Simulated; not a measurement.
Repeaters on a long line.

k repeaters of size h (resistance R0/h, input and output capacitance h C0 each) cut the line into k parts: t = k [0.69 (R0/h)(c Lr/k + 2 h C0) + 0.38 r c (Lr/k)^2 + 0.69 r (Lr/k) h C0]. The best size is h = sqrt(R0 c/(r C0)) for any k. Switched capacitance c Lr + 2 k h C0.

Values chosen for this exercise:

| symbol | value | unit | meaning |
|---|---|---|---|
| R0 | 15000 | ohm | resistance of a unit repeater |
| C0 | 0.13 | fF | input capacitance of a unit repeater |
| Lr | 1300 | um | length of the long line |

r = 1069.38 ohm/um
c = 0.187654 fF/um

The same in every row: best h = 4.500.

Repeaters on a long line:
```
k	t at best h (ps)	t at h/2 (ps)	capacitance at best h (fF)	capacitance at h/2 (fF)
1	1.300e5	1.303e5	245.1	244.5
33	5116	5397	282.6	263.3
66	3252	3533	321.2	282.6
109	2598	2878	371.5	307.7
164	2349	2630	435.8	339.9
219	2300	2581	500.2	372.1
306	2367	2647	601.9	422.9
438	2595	2876	756.4	500.2
657	3086	3367	1013	628.3
```

What does the comparison show?

The delay goes from 1.30e5 through a minimum of 2300 (at k = 219 among the rows listed) to 3090 ps; the continuous optimum is k = Lr sqrt(0.38 r c/(1.38 R0 C0)) = 219. At the best row, halving their size costs 12.2 % in delay and saves 25.6 % of the switched capacitance.

Numbers from a small program (`OMP_NUM_THREADS=1 python calculate.py 2100145 2100146 out.jsonl`; about 0.01 s on one thread of a shared Intel Xeon 2.30GHz).
